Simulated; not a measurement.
Virtual-crystal alloy A(1-x)B(x) in sp3s* tight binding: sweeps and comparisons. A value that a table varies takes the place of the one given here.

sp3s* tight binding, nearest neighbours only: anion (a) at 0, cation (c) at a/4 (1,1,1), orbitals s, px, py, pz, s* on each; k in units of 2 pi/a. With phases e_j = exp(i (pi/2) k.n_j) for n = (1,1,1), (1,-1,-1), (-1,1,-1), (-1,-1,1): g0 = (e1+e2+e3+e4)/4, g1 = (e1+e2-e3-e4)/4, g2 = (e1-e2+e3-e4)/4, g3 = (e1-e2-e3+e4)/4. The diagonal holds the levels Esa, Epa, Exa (s*) and Esc, Epc, Exc. Anion-cation block: <sa|sc> = Vss g0; <sa|xc> = Vsapc g1; <xa|sc> = -Vscpa g1; <xa|xc> = Vxx g0; <xa|yc> = <ya|xc> = Vxy g3, <xa|zc> = <za|xc> = Vxy g2, <ya|zc> = <za|yc> = Vxy g1; <s*a|xc> = Vxapc g1; <xa|s*c> = -Vpaxc g1; y and z take g2 and g3 in place of g1; s-s* and s*-s* vanish.

Virtual crystal: a(x) = (1 - x) aA + x aB (Vegard); the six levels are averaged linearly; the seven couplings follow Harrison's rule, V(x) a(x)^2 = (1 - x) V_A aA^2 + x V_B aB^2. No spin-orbit coupling and no disorder. Gaps are measured from the top of the valence band at Gamma; the Delta value is the minimum on (kx,0,0) for kx from 0.5 to 1.

Inputs chosen for the exercise (A near a published set for GaAs, B for AlAs; such sets place X and L only to about 0.5 eV; shifted at random, so the results belong to these values and not to a real crystal):
- aA = 5.653 angstrom (lattice constant of A)
- aB = 5.656 angstrom (of B)
- pA = (-8.332, 1.038, -2.665, 3.666, 8.587, 6.728, -6.443, 1.951, 5.058, 4.476, 5.793, 4.837, 4.802) eV (order Esa, Epa, Esc, Epc, Exa, Exc, Vss, Vxx, Vxy, Vsapc, Vscpa, Vxapc, Vpaxc)
- pB = (-7.529, 0.979, -1.168, 3.601, 7.506, 6.732, -6.643, 1.877, 4.296, 5.098, 5.477, 4.518, 4.986) eV (the same for B)
- x = 0.54 (fraction of B)

## Gaps across the alloy

Bowing b from E(x) = (1 - x) E(0) + x E(1) - b x (1 - x), taken at x = 0.5.

Gaps (eV):

| x | a (angstrom) | Gamma | Delta | L |
|---|---|---|---|---|
| 0.000 | 5.6530 | 1.5403 | 2.0310 | 1.6938 |
| 0.125 | 5.6534 | 1.7243 | 2.0673 | 1.8185 |
| 0.250 | 5.6537 | 1.9085 | 2.1034 | 1.9429 |
| 0.375 | 5.6541 | 2.0928 | 2.1393 | 2.0667 |
| 0.500 | 5.6545 | 2.2772 | 2.1739 | 2.1900 |
| 0.625 | 5.6549 | 2.4618 | 2.2041 | 2.3125 |
| 0.750 | 5.6552 | 2.6464 | 2.2309 | 2.4339 |
| 0.875 | 5.6556 | 2.8312 | 2.2551 | 2.5540 |
| 1.000 | 5.6560 | 3.0161 | 2.2772 | 2.6721 |

bowing (eV): Gamma 0.004, Delta -0.079, L -0.028

The lowest valley changes from Gamma to L near x = 0.32 and from L to the Delta line near x = 0.48 (linear estimate between rows). The bowing is +0.004 (Gamma), -0.079 (Delta) and -0.028 eV (L); a positive value means that the gap sags below the straight line. The virtual crystal leaves out the part of the bowing that comes from disorder and bond relaxation, and this model places the Delta and L valleys only roughly, so crossings, or their absence, can differ from those of the real alloy.

## Two ways to average the couplings

The gaps with the 1/a^2 rule and with a plain linear average of all thirteen parameters.

Gaps (eV):

| x | Gamma | Delta | L | Gamma, linear | Delta, linear | L, linear |
|---|---|---|---|---|---|---|
| 0.10 | 1.6875 | 2.0600 | 1.7936 | 1.6875 | 2.0600 | 1.7936 |
| 0.25 | 1.9085 | 2.1034 | 1.9429 | 1.9085 | 2.1033 | 1.9428 |
| 0.50 | 2.2772 | 2.1739 | 2.1900 | 2.2772 | 2.1737 | 2.1899 |
| 0.75 | 2.6464 | 2.2309 | 2.4339 | 2.6464 | 2.2308 | 2.4338 |
| 0.90 | 2.8682 | 2.2597 | 2.5778 | 2.8682 | 2.2596 | 2.5777 |

At x = 0.5 the two rules differ by 0.0 (Gamma), +0.1 (Delta) and +0.1 meV (L), with lattice constants 0.05 % apart: the rule hardly matters for a nearly matched pair.

## Composition and lattice constants

Gaps of the alloy. Each row changes one parameter from the base and keeps the others.

Results:

| case | gap Gamma (eV) | gap Delta (eV) | gap L (eV) | kx of the Delta minimum |
|---|---|---|---|---|
| base | 2.3363 | 2.1840 | 2.2293 | 0.919 |
| x = 0.59 | 2.4101 | 2.1960 | 2.2783 | 0.905 |
| aA = 5.54 angstrom | 2.3383 | 2.1884 | 2.2329 | 0.913 |
| aB = 5.543 angstrom | 2.3358 | 2.1794 | 2.2264 | 0.927 |

The largest shifts from the base row, up to three for each result and ties (the steps differ in size, so this ranks the rows, not the parameters). gap Gamma (eV): x +0.0738, aA +0.0020, aB -0.0005. gap Delta (eV): x +0.0120, aB -0.0046, aA +0.0045. gap L (eV): x +0.0490, aA +0.0036, aB -0.0029. kx of the Delta minimum: x -0.014, aB +0.007, aA -0.007. The lattice constants enter only through the weights of the couplings. L and Delta lie within 0.15 eV, closer than these parameter sets can order them.

A small program; command `OMP_NUM_THREADS=1 python calculate.py 1482203 1482204 out.jsonl`; about 0.06 s on one thread of a shared Intel(R) Xeon(R) Processor @ 2.30GHz.
